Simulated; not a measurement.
# From one set of inputs to another, one input at a time

Model: transient enhanced diffusion after implantation: plus-n interstitials, dissolving clusters and loss to the surface. Computed by a small Python program. Command: `OMP_NUM_THREADS=1 python calculate.py 3020490 3020491 out.jsonl ted ladder`. One thread of a shared host (Intel(R) Xeon(R) Processor @ 2.30GHz), about 0.01 s of CPU time with the checks.

The implant leaves n Q interstitials in clusters at depth R_p. While clusters last they hold the free interstitials at a supersaturation S = C_I/C_I*; interstitials drain to the surface, and the part f_I of the dopant diffusion that uses interstitials speeds up in proportion to S.

The inputs printed are set A. Set A is modelled on arsenic in silicon; the values taken over come from a set modelled on indium in silicon. Inputs not listed in the table keep their values of set A, so the rows need not describe a real material.

Inputs (values chosen for the exercise, modelled on arsenic in silicon):
```
quantity,value,unit
dopant prefactor D0,9.19,cm^2/s
dopant activation energy E,4,eV
interstitial share f_I of the diffusion,0.4,-
prefactor of D_I C_I*,1.4e+26,1/(cm s)
activation energy of D_I C_I*,4.97,eV
prefactor S0 of the supersaturation,4.2e-05,-
energy E_S of the supersaturation,1.65,eV
implant dose Q,5.2e+13,1/cm^2
interstitials kept per ion n,1.5,-
depth of the damage R_p,5.2,nm
surface recombination length L_s,20,nm
starting width of the dopant profile sigma_0,23,nm
anneal (peak) temperature T,1025,C
hold time t,31,s
```

Anneal: isothermal.

Constants: k_B = 8.617333262e-05 eV/K.

Method:
- D* = D0 exp(-E/(k_B T)); D_I C_I* = P0 exp(-E_I/(k_B T)); S = 1 + S0 exp(E_S/(k_B T)); flux to the surface J = D_I C_I* (S - 1)/(R_p + L_s); D/D* = f_I S + (1 - f_I)/S, taking vacancies as depleted to 1/S. 1 nm = 1e-7 cm.
- Temperatures in kelvin are T(C) + 273.15.
- The clusters last tau = n Q/J. If they dissolve fully at this T, the extra budget is (D/D* - 1) D* tau.
- Isothermal: T is constant for the time t. Integrate dN/dt = -J while N > 0 from N = n Q, and d(Dt)/dt = D* (D/D*) while N > 0, D* afterwards; sigma^2 = sigma_0^2 + 2 (Dt).

Each row keeps all changes above it:
```
input moved,from,to,budget (Dt) with the transient (cm^2),extra budget if complete (cm^2),enhancement D/D*
set A,-,-,1.139e-13,2.968e-14,43.17
dopant prefactor D0 (cm^2/s) and dopant activation energy E (eV) and interstitial share f_I of the diffusion,"9.19, 4, 0.4","0.855, 3.62, 0.8",4.011e-13,1.669e-13,86.33
prefactor of D_I C_I* (1/(cm s)) and activation energy of D_I C_I* (eV),"1.4e+26, 4.97","1.8e+26, 4.93",3.249e-13,9.079e-14,86.33
depth of the damage R_p (nm),5.2,5.8,3.271e-13,9.296e-14,86.33
prefactor S0 of the supersaturation and energy E_S of the supersaturation (eV),"4.2e-05, 1.65","2.8e-05, 1.63",3.269e-13,9.279e-14,48.49
implant dose Q (1/cm^2),5.2e+13,1.6e+13,2.627e-13,2.855e-14,48.49
surface recombination length L_s (nm),20,2.2,2.430e-13,8.853e-15,48.49
hold time t (s),31,70,5.376e-13,8.853e-15,48.49
```

Where does the difference come from?

Budget (Dt) with the transient goes from 1.14e-13 to 5.38e-13, a factor 4.72 in all. The largest single move comes from dopant prefactor D0 with dopant activation energy E with interstitial share f_I of the diffusion (a factor 3.52), and implant dose Q works against it (a factor 0.804). Extra budget if complete goes from 2.97e-14 to 8.85e-15, a factor 0.298 in all. The largest single move comes from dopant prefactor D0 with dopant activation energy E with interstitial share f_I of the diffusion (a factor 5.62), but it runs against the net change; the largest move in the direction of the net change is implant dose Q (a factor 0.308). Enhancement D/D* goes from 43.2 to 48.5, a factor 1.12 in all. The largest single move comes from dopant prefactor D0 with dopant activation energy E with interstitial share f_I of the diffusion (a factor 2.00), and prefactor S0 of the supersaturation with energy E_S of the supersaturation works against it (a factor 0.562). The single moves hold for this order of the switches; the total does not depend on the order.

Caution (rows set A, dopant prefactor D0, prefactor of D_I C_I*, depth of the damage R_p, prefactor S0 of the supersaturation): at doses this high heavy ions amorphise the silicon, boron forms immobile clusters with interstitials, and loops may form; each changes the number of interstitials released. Caution (all rows): a constant S is a simplification: real clusters ripen, so S falls during the anneal; extrinsic diffusion, dopant clustering and the effect of the surface on the dopant profile are ignored.

Extremes, crossings and ranges named in words are read from the listed rows.
